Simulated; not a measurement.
Band-to-band tunnelling and avalanche in a reverse-biased abrupt junction. Changing the reverse bias V_R. Computed by a small Python program. Command: `OMP_NUM_THREADS=1 python calculate.py 3029991 3029992 out.jsonl zener sweep`. One thread of a shared host (Intel(R) Xeon(R) Processor @ 2.30GHz), about 0.02 s of CPU time with the checks.

Direct Kane tunnelling in the local field (for indirect gaps the mass is an effective fit) and one ionisation coefficient for both carriers. N is the doping of the light side, or N_A N_D/(N_A + N_D) for the symmetric junction; the built-in voltage is taken as E_g/e.

Inputs (values chosen for the exercise, modelled on GaAs):

| quantity | value | unit |
|---|---|---|
| band gap at 300 K, E_g | 1.39 | eV |
| gap narrowing with temperature, -dE_g/dT | 0.46 | meV/K |
| reduced tunnelling mass m_r | 0.056 | m_0 |
| permittivity eps | 12.9 | - |
| ionisation prefactor a | 2.9e+06 | 1/cm |
| ionisation field at 300 K, b | 2e+06 | V/cm |
| relative rise of b with temperature | 6.2 | 1e-4/K |
| effective doping N | 2e+17 | 1/cm^3 |
| temperature T | 300 | K |

Junction: symmetric.

Constants: eps_0 = 8.8541878128e-12 F/m; e = 1.602176634e-19 C; m_0 = 9.1093837015e-31 kg; hbar = 1.054571817e-34 J s.

Method:
- E_g(T) = E_g - (T - 300 K)(-dE_g/dT); b(T) = b [1 + (rise)(T - 300 K)]; w = sqrt(2 eps eps_0 (V_R + E_g/e)/(e N)); F_m = 2 (V_R + E_g/e)/w; the field falls linearly from F_m to 0 on both sides.
- Kane: G(F) = A F^2 exp(-B/F), A = e^2 sqrt(m_r)/(18 pi hbar^2 sqrt(E_g)), B = pi sqrt(m_r) E_g^(3/2)/(2 e hbar), SI units; J = e int G dx x V_R/(V_R + E_g/e), the last factor making J vanish at zero bias; int G dx = (w/F_m) int_0^F_m G dF by 64 Gauss-Legendre points.
- Avalanche: I = (w/F_m) int_0^F_m a exp(-b/F) dF by 64 Gauss-Legendre points, M = 1/(1 - I), breakdown at I = 1.

One run for each value:

| reverse bias V_R (V) | tunnel current density (A/cm^2) | peak field F_m (MV/cm) | B/F_m | ionisation integral I |
|---|---|---|---|---|
| 0.12 | 3.2501e-29 | 0.29107 | 75.815 | 0.003597 |
| 0.16 | 1.1900e-28 | 0.29490 | 74.830 | 0.004026 |
| 0.23 | 9.1564e-28 | 0.30149 | 73.196 | 0.004859 |
| 0.33 | 1.2072e-26 | 0.31066 | 71.036 | 0.006237 |
| 0.47 | 2.8327e-25 | 0.32305 | 68.310 | 0.008566 |
| 0.66 | 1.1193e-23 | 0.33915 | 65.068 | 0.012537 |
| 0.93 | 8.8160e-22 | 0.36079 | 61.165 | 0.019938 |
| 1.30 | 1.1154e-19 | 0.38850 | 56.803 | 0.033752 |
| 1.90 | 4.5639e-17 | 0.42965 | 51.362 | 0.065965 |

What does the table show, and why?

Over the rows, tunnel current density (A/cm^2) rises from 3.25e-29 to 4.56e-17 (exponent d ln y / d ln x 4.5 between the first rows and 16 between the last); peak field F_m (MV/cm) rises from 0.291 to 0.430 (exponent d ln y / d ln x 0.045 between the first rows and 0.27 between the last); B/F_m falls from 75.8 to 51.4 (exponent d ln y / d ln x -0.045 between the first rows and -0.27 between the last). Between the last rows ln(J) against 1/F_m has the slope -24.4 MV/cm, to be set beside -B = -22.1; the prefactors make up the rest.

Caution (rows 0.120, 0.160, 0.230, 0.330, 0.470, 0.660, 0.930, 1.30): V_R is below E_g/e, so the field drops by more than a quarter along the tunnelling path and the local Kane formula overestimates the current.

Extremes, crossings and ranges named in words are read from the listed rows.
